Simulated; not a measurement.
# Which input was changed?

Model: Ellingham lines: oxide stability, oxygen pressures, gas ratios and reactions at interfaces. Computed by a small Python program. Command: `OMP_NUM_THREADS=1 python calculate.py 3007556 3007557 out.jsonl elling which`. One thread of a shared host (Intel(R) Xeon(R) Processor @ 2.30GHz), about 0.02 s of CPU time with the checks.

dG = dH - T dS with constant dH and dS, pure solids at unit activity unless said otherwise, pressures in bar. The gas reaction is 2 H2 + O2 -> 2 H2O. Melting, changes of phase, lower oxides and carbides, which would bend or add lines, are left out.

Inputs (values chosen for the exercise, modelled on Cu2O (oxide 1) and SiO2 (oxide 2)):

| quantity | value | unit |
|---|---|---|
| dH of oxide 1 | -340.2 | kJ/mol O2 |
| dS of oxide 1 | -141 | J/(mol K) |
| dH of oxide 2 | -915.6 | kJ/mol O2 |
| dS of oxide 2 | -178 | J/(mol K) |
| dH of the gas reaction | -492 | kJ/mol O2 |
| dS of the gas reaction | -110 | J/(mol K) |
| temperature T | 925 | K |
| gas ratio supplied, reducing over oxidising | 1100 | - |

Reactions per mole of O2: 4 Cu + O2 -> oxide 1; Si + O2 -> oxide 2. Gas buffer: H2/H2O.

Constants: R = 8.314462618 J/(mol K).

Method. dG = dH - T dS; metal and oxide coexist at log10 p(O2) = dG/(R T ln 10). log10 p(O2) of the gas = dG_gas/(R T ln 10) - 2 log10(ratio); an oxide is in equilibrium with the ratio log10 r* = (dG_gas - dG_oxide)/(2 R T ln 10).

Problem. One of these inputs alone was changed, within the range given: dS of oxide 1 (-282 to -70.5); dH of oxide 2 (-1831 to -457.8); dS of oxide 2 (-356 to -89); temperature T (462.5 to 1850). Which one, and to what value?

Results:

| run | log10 r* of oxide 1 | log10 p(O2) of oxide 1 | log10 p(O2) of the gas |
|---|---|---|---|
| before | -5.095601 | -11.84574 | -28.11973 |
| after | -6.166391 | -9.70416 | -28.11973 |

Solution.

Each candidate set to reproduce log10 r* of oxide 1, and what it then gives:

| candidate | range searched | value needed | log10 p(O2) of oxide 1 | log10 p(O2) of the gas |
|---|---|---|---|---|
| dS of oxide 1 (J/(mol K)) | -282 to -70.5 | -182.0 | -9.704 | -28.120 |
| dH of oxide 2 (kJ/mol O2) | -1831 to -457.8 | no effect | - | - |
| dS of oxide 2 (J/(mol K)) | -356 to -89 | no effect | - | - |
| temperature T (K) | 462.5 to 1850 | 740.1 | -16.645 | -35.061 |

Only dS of oxide 1 fits every result: it went from -141 to -182 J/(mol K). The next best candidate, temperature T, misses one result by 72 %.
